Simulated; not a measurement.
From one set of inputs to another, one input at a time: gas equilibrium in the Si-H-Cl system over solid silicon: deposition, etching and selectivity. Computed by a small Python program. Command: `OMP_NUM_THREADS=1 python calculate.py 3024126 3024127 out.jsonl sicl ladder`. One thread of a shared host (Intel(R) Xeon(R) Processor @ 2.30GHz), about 0.8 s of CPU time with the checks.

Ideal gas over pure silicon; species H2, HCl, SiCl4, SiHCl3, SiH2Cl2, SiCl2; Cl2 and SiH4 are negligible. Pressures in bar.

The inputs printed are set A. Inputs not listed in the table keep their values of set A, so the rows need not describe a real material.

Inputs (values chosen for the exercise, modelled on the Si-H-Cl system): temperature T = 1340 K; pressure p = 0.03 bar; source per H2 in the feed y_s = 0.18; HCl per H2 in the feed y_h = 0; start: log10 p(HCl)/bar = -2; largest number of steps = 60.

Silicon source: SiCl4.

dH of formation from Si, H2, Cl2 (kJ/mol): HCl -94.73, SiCl4 -656.5, SiHCl3 -500, SiH2Cl2 -324, SiCl2 -170.7

dS of formation (J/(mol K)): HCl 6.13, SiCl4 -127, SiHCl3 -105, SiH2Cl2 -93.4, SiCl2 36.6

Constants: R = 8.314462618 J/(mol K).

Method:
- Per H2: Cl = 4 y_s + y_h, H = 2 + y_h, Si = y_s. Cl/H is conserved; Si/Cl is not.
- K_i = exp[-(dH_i - T dS_i)/(R T)]. Eliminating Cl2 with HCl, a species SiH_a Cl_c has p = K_i K_HCl^(-c) p(HCl)^c p(H2)^((a - c)/2) =: Q_i p(HCl)^c p(H2)^((a - c)/2).
- Two unknowns: for a trial p(HCl), p(H2) follows from the sum of pressures = p; the residual is r = log10[(sum c p)/(2 p(H2) + sum a p)] - log10(Cl/H), the sums running over all species with c chlorine and a hydrogen atoms, HCl included.
- Newton steps in log10 p(HCl) with a backward difference of 1e-6; where no p(H2) fits (a dash) the trial is lowered by 0.5 and later steps stay below it, by halving; the larger root for p(H2) is taken; stop at |r| < 1e-10.
- (Si/Cl) in equilibrium = sum of silicon species/(sum c p). Yield = 1 - (Si/Cl)eq/(Si/Cl)feed: positive for deposition, negative for etching. The feed is at the boundary when y_s/(Cl per H2) equals the equilibrium ratio.

Each row keeps all changes above it:
```
input moved                    from      to  Si/Cl in equilibrium  share of chlorine as HCl  equilibrium yield
set A                             -       -               0.29580                   0.27776           -0.18321
source per H2 in the feed y_s  0.18  0.0054               0.05977                   0.87929            0.76094
temperature T (K)              1340     980               0.18092                   0.40603            0.27632
pressure p (bar)               0.03       1               0.27408                   0.15638           -0.09634
```

Which inputs carry the difference?

Si/Cl in equilibrium goes from 0.296 to 0.274, a factor 0.927 in all. The largest single move comes from source per H2 in the feed y_s (a factor 0.202), and temperature T works against it (a factor 3.03). Share of chlorine as HCl goes from 0.278 to 0.156, a factor 0.563 in all. The largest single move comes from source per H2 in the feed y_s (a factor 3.17), but it runs against the net change; the largest move in the direction of the net change is pressure p (a factor 0.385). Equilibrium yield goes from -0.183 to -0.0963, +0.0869 in all. The largest single move comes from source per H2 in the feed y_s (+0.944), and temperature T works against it (-0.485). The single moves hold for this order of the switches; the total does not depend on the order.

Caution (rows temperature T, pressure p): at this temperature surface kinetics limit the rate, and the equilibrium yield only bounds the size of the real one.

Extremes, crossings and ranges named in words are read from the listed rows.
